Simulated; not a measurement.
Inside a calculation. Model: speciation in dilute and buffered hydrofluoric acid, oxide etch rate and bath loading. Computed by a small Python program that keeps every step. Command: `OMP_NUM_THREADS=1 python calculate.py 3121149 3121150 out.jsonl hfetch walk`. One thread of a shared host (Intel(R) Xeon(R) Processor @ 2.30GHz), about 0.01 s of CPU time with the checks. Intermediate numbers are printed to about 5 digits and carried at full precision; extremes and crossings named in words are read from the listed rows.

Concentrations stand for activities, NH4+ and Cl- are spectators, and water ionisation is neglected. H, F and HF2 denote the ions H+, F- and HF2-. The base temperature is 298 K.

Inputs (values chosen for the exercise, of the order of those for thermal oxide at room temperature):
```
quantity                            value            unit
HF added                            0.049           mol/L
NH4F added                              0           mol/L
HCl added                               0           mol/L
K1 = [H][F]/[HF]                 0.000686           mol/L
K2 = [HF2]/([HF][F])                  4.3           L/mol
K3 = [H2F2]/[HF]^2                      0           L/mol
rate constant of neutral HF k_a        15  nm L/(min mol)
rate constant of HF2 k_b               54  nm L/(min mol)
activation energy                    0.36              eV
temperature error                       1               K
oxide removed per wafer                60              nm
wafer diameter                         30              cm
bath volume                            20               L
wafers processed                      200               -
```

Constants: k_B = 8.617333262e-05 eV/K.

## One trial

Fluoride balance: [HF] + [F] + 2 [HF2] + 2 [H2F2] = HF added + NH4F added. Acid balance: [H] + [HF] + [HF2] + 2 [H2F2] = HF added + HCl added. For a trial [H], [HF] = [H][F]/K1, and the fluoride balance is a quadratic in [F]. Take pH = 3. The residual is the left side of the acid balance less the right.

[F] = 0.018240 mol/L

[HF] = 0.026589 mol/L

[HF2] = 0.0020854 mol/L

[H2F2] = 0 mol/L

residual = -0.019326 mol/L

The residual is negative, so the pH lies below 3.

## Bisection in pH

Ten halvings of the interval from -1 to 7; a positive residual moves the lower end up.

Steps:
```
step       low      high  trial pH  residual (mol/L)
1     -1.00000  7.000000    3.0000       -1.9326e-02
2     -1.00000  3.000000    1.0000        9.9598e-02
3      1.00000  3.000000    2.0000        6.3395e-03
4      2.00000  3.000000    2.5000       -6.4414e-03
5      2.00000  2.500000    2.2500       -4.2902e-04
6      2.00000  2.250000    2.1250        2.7718e-03
7      2.12500  2.250000    2.1875        1.1386e-03
8      2.18750  2.250000    2.2188        3.4805e-04
9      2.21875  2.250000    2.2344       -4.2002e-05
10     2.21875  2.234375    2.2266        1.5262e-04
```

## Equilibrium

The root is refined to 1e-13 in pH = -log10 [H].

pH = 2.2327

[F] = 0.0049524 mol/L

[HF] = 0.042248 mol/L

[HF2] = 8.9969e-04 mol/L

[H2F2] = 0 mol/L

The largest share of the fluorine, 86 %, is in HF.

## Etch rate

Rate = k_a ([HF] + 2 [H2F2]) + k_b [HF2], an empirical two-term form. Time = oxide/rate; a temperature error changes the rate by exp((E_a/k_B)(1/298 - 1/(298 + error))) - 1.

etch rate = 0.68231 nm/min

share of HF2 in the rate = 7.1205 %

etch time = 5276.2 s

rate change from the temperature error = 4.8002 %

## Trading HF for NH4F at fixed fluoride

Total fluoride is held at HF + NH4F added, without HCl; x is the share added as HF.

Against x:
```
x         pH  [F] (mol/L)  [HF] (mol/L)  [HF2] (mol/L)  rate (nm/min)
0.05  4.5230     0.046179      0.002019      0.0004009        0.05194
0.15  3.9829     0.040675      0.006167      0.0010787        0.15076
0.30  3.5771     0.032781      0.012652      0.0017834        0.28608
0.40  3.3736     0.027777      0.017131      0.0020461        0.36745
0.50  3.1888     0.023001      0.021706      0.0021468        0.44151
0.60  3.0100     0.018484      0.026330      0.0020928        0.50796
0.75  2.7344     0.012335      0.033148      0.0017582        0.59217
0.90  2.4356     0.007332      0.039197      0.0012357        0.65468
1.00  2.2327     0.004952      0.042248      0.0008997        0.68231
```

[HF2] is largest at x = 0.5 and the rate at x = 1 among these rows; HF2 needs both HF and F.

## Bath loading

Loading: SiO2 + 6 HF -> 2 H + SiF6(2-) + 2 H2O. With y mol/L of oxide dissolved, 6 y of fluoride is bound and 4 y of acid is used up: the balances use fluoride - 6 y and acid - 4 y. y = wafers x area x thickness x 0.03745 mol/cm^3/volume, one face of each wafer.

oxide dissolved y = 1.5883 mmol/L

pH after loading = 2.1498

rate after loading = 0.55341 nm/min

change of the rate = -18.891 %

Checks made by the program: charge balance [H] + [NH4] = [F] + [HF2] + [Cl] (relative difference below 1e-10).
